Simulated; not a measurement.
# Sublimation growth of silicon carbide: vapour species, transport through an inert gas, growth rate and heat balance, step by step

A worked calculation. Computed by a small Python program that keeps every step. Command: `OMP_NUM_THREADS=1 python calculate.py 3120213 3120214 out.jsonl pvt walk`. One thread of a shared host (Intel(R) Xeon(R) Processor @ 2.30GHz), about 0.01 s of CPU time with the checks. Intermediate numbers are printed to about 6 digits and carried at full precision; extremes and crossings named in words are read from the listed rows.

One-dimensional transport from source to seed; both surfaces are in equilibrium with SiC and carbon. Silicon is in excess in the vapour, so the carbon flux sets the growth. Molar volume of SiC 12.47 cm^3/mol; masses 28.09, 68.18 and 52.11 g/mol for Si, Si2C and SiC2.

Inputs (values chosen for the exercise, of the order of those over SiC in contact with graphite):
```
quantity                             value      unit
A(Si)                                12.78         -
B(Si)                                27490         K
A(Si2C)                              14.89         -
B(Si2C)                              34170         K
A(SiC2)                               15.1         -
B(SiC2)                              34110         K
seed temperature T                    2450         K
source less seed temperature            19         K
gap L                                  1.7        cm
inert gas pressure p                 10000        Pa
diffusivity at 273 K and 1e5 Pa      0.099    cm^2/s
temperature exponent of D             1.79         -
sticking coefficient alpha               1         -
thermal conductivity of the crystal   0.18  W/(cm K)
heat released per mole of SiC          609    kJ/mol
boule length                          0.73        cm
```

Constants: k_B = 1.380649e-23 J/K; u = 1.6605390666e-27 kg; N_A = 6.02214076e+23 1/mol.

## Vapour at seed and source

log10(p_i/Pa) = A_i - B_i/T. Si/C = (p_Si + 2 p_Si2C + p_SiC2)/(p_Si2C + 2 p_SiC2); the carbon carried is p_Si2C + 2 p_SiC2.

pressures at the seed (Pa): Si 36.2737, Si2C 8.7712, SiC2 15.0505

pressures at the source (Pa): Si 44.2525, Si2C 11.2302, SiC2 19.2615

Si/C in the vapour at the seed = 1.77162

total at the source = 74.7442 Pa

ratio of carbon carried, source over seed = 1.27992

Si is the main species at the seed.

## Transport and growth rate

D = D0 (T_m/273)^n (1e5/p) at the mean temperature T_m. Flux of species i: J_i = (p_source - p_seed)/(R_d + R_i), R_d = k_B T_m L/D, R_i = 2 sqrt(2 pi m_i k_B T_m)/alpha for the two surfaces. Growth rate = (J_Si2C + 2 J_SiC2) V_m/N_A. Excess silicon = (J_Si + 2 J_Si2C + J_SiC2)/(J_Si2C + 2 J_SiC2) - 1.

D = 50.6431 cm^2/s

R_d/R_i for SiC2 = 419.459

fluxes (1/(cm^2 s)): Si 6.98744e+15, Si2C 2.15137e+15, SiC2 3.68546e+15

growth rate = 0.00709838 mm/h

excess silicon per SiC grown = 0.572693

time for the boule at this rate = 1028.40 h

Diffusion through the gas limits the rate. These fluxes carry 0.57 silicon atoms per SiC beyond what growth needs; they must escape or react with the walls, and the source is left rich in carbon.

## Self-heating of the growth face

The heat of growth q = rate x heat/V_m must flow back through the boule and raises its face by q h/k. With the back of the boule held at T, the face sits at T + x where x = q(T + x, dT - x) h/k; other heat flows are left out.

heat of growth at the first rate = 0.00962959 W/cm^2

rise of the face x = 0.0389824 K

rate with self-heating = 0.00708549 mm/h

loss of rate = 0.181717 %

## Pressure as the throttle

The formulas are those given above.

Against the inert gas pressure:
```
p (Pa)   D (cm^2/s)  R_d/R_i for SiC2  rate (mm/h)
10      5.06431e+04       4.19459e-01  2.05905e+00
30      1.68810e+04       1.25838e+00  1.30378e+00
100     5.06431e+03       4.19459e+00  5.71101e-01
300     1.68810e+03       1.25838e+01  2.19213e-01
1000    5.06431e+02       4.19459e+01  6.94492e-02
3000    1.68810e+02       1.25838e+02  2.35265e-02
10000   5.06431e+01       4.19459e+02  7.09838e-03
30000   1.68810e+01       1.25838e+03  2.37001e-03
80000   6.33038e+00       3.35567e+03  8.89209e-04
```

The exponent d ln(rate)/d ln p is -0.42 between the first rows and -1.00 between the last; R_d equals R_i at p = 24 Pa. At 8e4 Pa the rate is 0.013 of that at 1000 Pa, which is why a high pressure can hold growth back during heat-up. Rows with p below a few times 75 Pa, the vapour pressure of the source, are outside the dilute model.

Checks made by the program: small-dT limit of the rate against the derivative of the pressures (relative difference 6e-06).
